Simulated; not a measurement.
Inside a calculation. Method: Pariser-Parr-Pople SCF with singles CI, for the molecule FC1=C2C=CC=C2C=C1 (SMILES; centres numbered as the heavy atoms are written). Computed by a small Python program that keeps every step. Settings: charge = 0, gamma = MN, start = huckel, damping = 0.5, iteration cap = 82, excitations kept = 9. Command: `OMP_NUM_THREADS=1 python calculate.py 29144 29145 out.jsonl` (the two numbers bound the seeds that draw the settings). One thread of a shared host (Intel(R) Xeon(R) Processor @ 2.60GHz), about 0.02 s of CPU time with the checks. Later iterations appear only in the table of the cycle.

## PPP integrals

Centres (angstrom, eV; a flat drawing with bonds scaled to 1.40 angstrom):
```
centre         x         y  core charge z         W  gamma_rr
1F      -2.29100  -1.41600              2  39.00000  21.40000
2C      -1.37900  -0.35500              1  11.16000  11.13000
3C       0.01700  -0.46900              1  11.16000  11.13000
4C       1.07800  -1.38100              1  11.16000  11.13000
5C       2.27400  -0.65400              1  11.16000  11.13000
6C       1.95200   0.70900              1  11.16000  11.13000
7C       0.55600   0.82300              1  11.16000  11.13000
8C      -0.50500   1.73500              1  11.16000  11.13000
9C      -1.70100   1.00800              1  11.16000  11.13000
```

Resonance integrals (eV):
```
i  j      beta
1  2  -1.88000
2  3  -2.14000
3  4  -2.14000
4  5  -2.14000
5  6  -2.14000
6  7  -2.14000
7  8  -2.14000
8  9  -2.14000
9  2  -2.14000
7  3  -2.14000
```

Mataga-Nishimoto: gamma = 14.399645/(R + a), a = 2 x 14.399645/(gamma_rr + gamma_ss); H_rr = -W_r - sum_(s != r) z_s gamma_rs; H_rs = beta for bonds.

repulsion gamma_rs (eV), order 1F, 2C, 3C, 4C, 5C, 6C, 7C, 8C, 9C:
```
[[21.40000, 6.30344, 4.26019, 3.38457, 2.61172, 2.55735, 3.19476, 3.19476, 4.26014],
 [6.30344, 11.13000, 5.34426, 3.63960, 2.90375, 3.00583, 4.04582, 4.04580, 5.34451],
 [4.26019, 5.34426, 11.13000, 5.34734, 4.04673, 4.04582, 5.34569, 4.04628, 4.04553],
 [3.38457, 3.63960, 5.34734, 11.13000, 5.34629, 4.04580, 4.04628, 3.00693, 2.90404],
 [2.61172, 2.90375, 4.04673, 5.34629, 11.13000, 5.34451, 4.04553, 2.90404, 2.57034],
 [2.55735, 3.00583, 4.04582, 4.04580, 5.34451, 11.13000, 5.34426, 3.63960, 2.90375],
 [3.19476, 4.04582, 5.34569, 4.04628, 4.04553, 5.34426, 11.13000, 5.34734, 4.04673],
 [3.19476, 4.04580, 4.04628, 3.00693, 2.90404, 3.63960, 5.34734, 11.13000, 5.34629],
 [4.26014, 5.34451, 4.04553, 2.90404, 2.57034, 2.90375, 4.04673, 5.34629, 11.13000]]
```

core matrix H (eV), order 1F, 2C, 3C, 4C, 5C, 6C, 7C, 8C, 9C:
```
[[-68.76694, -1.88000, 0.00000, 0.00000, 0.00000, 0.00000, 0.00000, 0.00000, 0.00000],
 [-1.88000, -52.09645, -2.14000, 0.00000, 0.00000, 0.00000, 0.00000, 0.00000, -2.14000],
 [0.00000, -2.14000, -51.90204, -2.14000, 0.00000, 0.00000, -2.14000, 0.00000, 0.00000],
 [0.00000, 0.00000, -2.14000, -46.26541, -2.14000, 0.00000, 0.00000, 0.00000, 0.00000],
 [0.00000, 0.00000, 0.00000, -2.14000, -43.54463, -2.14000, 0.00000, 0.00000, 0.00000],
 [0.00000, 0.00000, 0.00000, 0.00000, -2.14000, -44.60425, -2.14000, 0.00000, 0.00000],
 [0.00000, 0.00000, -2.14000, 0.00000, 0.00000, -2.14000, -49.77117, -2.14000, 0.00000],
 [0.00000, 0.00000, 0.00000, 0.00000, 0.00000, 0.00000, -2.14000, -45.88578, -2.14000],
 [0.00000, -2.14000, 0.00000, 0.00000, 0.00000, 0.00000, 0.00000, -2.14000, -46.84148]]
```

## Starting guess

pi electrons, sum of z_r less the charge = 10

Orbitals of the Hueckel matrix of the beta values.

P at the start, order 1F, 2C, 3C, 4C, 5C, 6C, 7C, 8C, 9C:
```
[[0.97000, 0.78531, 0.00563, -0.35502, 0.02476, 0.31836, -0.07930, -0.38310, 0.03604],
 [0.78531, 1.01743, 0.39953, 0.03459, -0.04173, -0.06208, -0.06729, -0.04924, 0.45784],
 [0.00563, 0.39953, 1.19710, 0.60118, -0.21585, -0.21352, 0.54501, -0.06032, -0.21730],
 [-0.35502, 0.03459, 0.60118, 1.14042, 0.63974, -0.18123, -0.19377, -0.08529, 0.06850],
 [0.02476, -0.04173, -0.21585, 0.63974, 1.17504, 0.65949, -0.21034, -0.06494, 0.16661],
 [0.31836, -0.06208, -0.21352, -0.18123, 0.65949, 1.14593, 0.57247, 0.04156, -0.17518],
 [-0.07930, -0.06729, 0.54501, -0.19377, -0.21034, 0.57247, 1.18431, 0.46223, -0.18713],
 [-0.38310, -0.04924, -0.06032, -0.08529, -0.06494, 0.04156, 0.46223, 1.01594, 0.78743],
 [0.03604, 0.45784, -0.21730, 0.06850, 0.16661, -0.17518, -0.18713, 0.78743, 1.15383]]
```

## Iteration 1: Fock matrix

F_rr = H_rr + P_rr gamma_rr / 2 + sum_(s != r) P_ss gamma_rs; F_rs = H_rs - P_rs gamma_rs / 2; E = tr P (H + F) / 2 + core repulsion sum_(r<s) z_r z_s gamma_rs.

F (eV), order 1F, 2C, 3C, 4C, 5C, 6C, 7C, 8C, 9C:
```
[[-25.07074, -4.35508, -0.01199, 0.60080, -0.03234, -0.40708, 0.12667, 0.61195, -0.07677],
 [-4.35508, -7.84689, -3.20760, -0.06295, 0.06059, 0.09330, 0.13611, 0.09961, -3.36346],
 [-0.01199, -3.20760, -5.07129, -3.74737, 0.43674, 0.43193, -3.59672, 0.12204, 0.43955],
 [0.60080, -0.06295, -3.74737, -4.41563, -3.85011, 0.36661, 0.39202, 0.12822, -0.09946],
 [-0.03234, 0.06059, 0.43674, -3.85011, -3.74478, -3.90233, 0.42547, 0.09430, -0.21412],
 [-0.40708, 0.09330, 0.43193, 0.36661, -3.90233, -3.57384, -3.66970, -0.07562, 0.25434],
 [0.12667, 0.13611, -3.59672, 0.39202, 0.42547, -3.66970, -3.97183, -3.37585, 0.37864],
 [0.61195, 0.09961, 0.12204, 0.12822, 0.09430, -0.07562, -3.37585, -4.65919, -4.24491],
 [-0.07677, -3.36346, 0.43955, -0.09946, -0.21412, 0.25434, 0.37864, -4.24491, -6.12384]]
```

pi energy = -143.12054 eV

## Iteration 1: orbitals and new P

Diagonalise F (the basis is taken as orthonormal) and form P = 2 sum c c over the lowest orbitals; 0.5 of the old P is kept.

orbital energies (eV): [-26.19806, -12.62174, -10.20765, -8.85445, -7.37693, -4.97356, 0.28239, 2.37474, 3.09724]

P after iteration 1, order 1F, 2C, 3C, 4C, 5C, 6C, 7C, 8C, 9C:
```
[[1.45826, 0.50019, -0.04461, -0.24016, 0.03031, 0.22584, -0.02694, -0.22915, -0.02608],
 [0.50019, 1.02211, 0.48670, 0.17243, -0.08508, -0.22502, -0.11031, 0.00825, 0.51728],
 [-0.04461, 0.48670, 1.17745, 0.51504, -0.20096, -0.13667, 0.55111, -0.09137, -0.25796],
 [-0.24016, 0.17243, 0.51504, 0.99393, 0.68040, 0.00773, -0.17971, -0.19589, 0.01994],
 [0.03031, -0.08508, -0.20096, 0.68040, 1.14360, 0.62650, -0.19503, -0.05147, 0.16861],
 [0.22584, -0.22502, -0.13667, 0.00773, 0.62650, 0.93396, 0.54007, 0.17969, -0.10464],
 [-0.02694, -0.11031, 0.55111, -0.17971, -0.19503, 0.54007, 1.16387, 0.50101, -0.18835],
 [-0.22915, 0.00825, -0.09137, -0.19589, -0.05147, 0.17969, 0.50101, 0.92696, 0.73321],
 [-0.02608, 0.51728, -0.25796, 0.01994, 0.16861, -0.10464, -0.18835, 0.73321, 1.17986]]
```

## Iteration 2: Fock matrix

As before.

F (eV), order 1F, 2C, 3C, 4C, 5C, 6C, 7C, 8C, 9C:
```
[[-21.25923, -3.45646, 0.09501, 0.40643, -0.03958, -0.28877, 0.04304, 0.36603, 0.05555],
 [-3.45646, -6.41331, -3.44051, -0.31378, 0.12352, 0.33818, 0.22315, -0.01668, -3.52231],
 [0.09501, -3.44051, -5.20769, -3.51705, 0.40662, 0.27646, -3.61302, 0.18485, 0.52179],
 [0.40643, -0.31378, -3.51705, -4.96667, -3.95880, -0.01564, 0.36358, 0.29451, -0.02896],
 [-0.03958, 0.12352, 0.40662, -3.95880, -4.90071, -3.81416, 0.39449, 0.07473, -0.21670],
 [-0.28877, 0.33818, 0.27646, -0.01564, -3.81416, -4.68844, -3.58315, -0.32699, 0.15192],
 [0.04304, 0.22315, -3.61302, 0.36358, 0.39449, -3.58315, -4.83504, -3.47954, 0.38110],
 [0.36603, -0.01668, 0.18485, 0.29451, 0.07473, -0.32699, -3.47954, -4.92848, -4.09997],
 [0.05555, -3.52231, 0.52179, -0.02896, -0.21670, 0.15192, 0.38110, -4.09997, -5.63357]]
```

pi energy = -149.88605 eV

## Iteration 2: orbitals and new P

As before.

orbital energies (eV): [-22.08888, -12.81026, -10.60915, -9.28413, -8.00499, -4.31450, 0.40613, 1.63325, 2.23939]

P after iteration 2, order 1F, 2C, 3C, 4C, 5C, 6C, 7C, 8C, 9C:
```
[[1.70443, 0.36162, -0.06462, -0.17663, 0.02785, 0.16981, -0.00528, -0.15145, -0.05595],
 [0.36162, 0.96319, 0.52042, 0.25024, -0.09109, -0.30043, -0.11837, 0.06493, 0.55230],
 [-0.06462, 0.52042, 1.17721, 0.49008, -0.20287, -0.11948, 0.54960, -0.11520, -0.25741],
 [-0.17663, 0.25024, 0.49008, 0.92556, 0.68962, 0.08254, -0.17801, -0.25468, 0.00024],
 [0.02785, -0.09109, -0.20287, 0.68962, 1.13587, 0.62064, -0.19652, -0.04429, 0.16283],
 [0.16981, -0.30043, -0.11948, 0.08254, 0.62064, 0.86943, 0.53923, 0.24795, -0.08664],
 [-0.00528, -0.11837, 0.54960, -0.17801, -0.19652, 0.53923, 1.16313, 0.50322, -0.19587],
 [-0.15145, 0.06493, -0.11520, -0.25468, -0.04429, 0.24795, 0.50322, 0.88304, 0.71282],
 [-0.05595, 0.55230, -0.25741, 0.00024, 0.16283, -0.08664, -0.19587, 0.71282, 1.17814]]
```

## Iteration 3: Fock matrix

As before.

F (eV), order 1F, 2C, 3C, 4C, 5C, 6C, 7C, 8C, 9C:
```
[[-19.56427, -3.01971, 0.13764, 0.29891, -0.03637, -0.21714, 0.00844, 0.24192, 0.11917],
 [-3.01971, -5.84589, -3.53062, -0.45539, 0.13225, 0.45151, 0.23945, -0.13135, -3.61588],
 [0.13764, -3.53062, -5.32176, -3.45031, 0.41048, 0.24170, -3.60899, 0.23306, 0.52069],
 [0.29891, -0.45539, -3.45031, -5.17216, -3.98344, -0.16697, 0.36015, 0.38290, -0.00035],
 [-0.03637, 0.13225, 0.41048, -3.98344, -5.31823, -3.79851, 0.39752, 0.06431, -0.20926],
 [-0.21714, 0.45151, 0.24170, -0.16697, -3.79851, -5.08281, -3.58089, -0.45122, 0.12579],
 [0.00844, 0.23945, -3.60899, 0.36015, 0.39752, -3.58089, -5.18695, -3.48544, 0.39632],
 [0.24192, -0.13135, 0.23306, 0.38290, 0.06431, -0.45122, -3.48544, -5.10184, -4.04548],
 [0.11917, -3.61588, 0.52069, -0.00035, -0.20926, 0.12579, 0.39632, -4.04548, -5.55389]]
```

pi energy = -153.01471 eV

## Iteration 3: orbitals and new P

As before.

orbital energies (eV): [-20.25536, -13.02056, -10.80525, -9.49236, -8.23127, -4.03547, 0.31438, 1.39350, 1.98460]

P after iteration 3, order 1F, 2C, 3C, 4C, 5C, 6C, 7C, 8C, 9C:
```
[[1.83020, 0.28954, -0.07240, -0.13891, 0.02452, 0.13488, 0.00417, -0.10879, -0.07030],
 [0.28954, 0.91027, 0.53291, 0.29113, -0.08850, -0.33452, -0.11727, 0.10330, 0.57104],
 [-0.07240, 0.53291, 1.17969, 0.48439, -0.20690, -0.11805, 0.54771, -0.13072, -0.24743],
 [-0.13891, 0.29113, 0.48439, 0.89359, 0.69055, 0.11384, -0.17800, -0.28553, -0.00728],
 [0.02452, -0.08850, -0.20690, 0.69055, 1.13400, 0.62049, -0.20176, -0.04007, 0.15741],
 [0.13488, -0.33452, -0.11805, 0.11384, 0.62049, 0.85126, 0.54353, 0.28206, -0.08425],
 [0.00417, -0.11727, 0.54771, -0.17800, -0.20176, 0.54353, 1.16619, 0.49707, -0.20294],
 [-0.10879, 0.10330, -0.13072, -0.28553, -0.04007, 0.28206, 0.49707, 0.86392, 0.70560],
 [-0.07030, 0.57104, -0.24743, -0.00728, 0.15741, -0.08425, -0.20294, 0.70560, 1.17088]]
```

## Convergence

Stop when output and input P, before any damping, agree to 1e-7.

Course of the cycle:
```
iteration        E (eV)  largest |P(out) - P(in)|
1          -143.1205420                  9.77e-01
2          -149.8860499                  4.92e-01
3          -153.0147082                  2.52e-01
4          -154.5488499                  1.30e-01
5          -155.3174333                  6.73e-02
6          -155.7050751                  3.53e-02
7          -155.9008038                  1.87e-02
8          -155.9995568                  9.99e-03
9          -156.0493231                  5.62e-03
10         -156.0743762                  3.51e-03
11         -156.0869785                  2.22e-03
...                 ...                       ...
72         -156.0998649                  1.27e-04
73         -156.0998653                  1.23e-04
74         -156.0998657                  1.20e-04
75         -156.0998661                  1.18e-04
76         -156.0998665                  1.15e-04
77         -156.0998669                  1.12e-04
78         -156.0998672                  1.09e-04
79         -156.0998675                  1.06e-04
80         -156.0998678                  1.04e-04
81         -156.0998681                  1.01e-04
82         -156.0998684                  9.88e-05
```

Not converged within 82 iterations: the residual falls steadily but slowly, by a factor of about 0.98 a step. Reruns (cap 100 unless said): damping 0: not converged; the same settings with a cap of 400: converged in 364 (E = -156.09987).
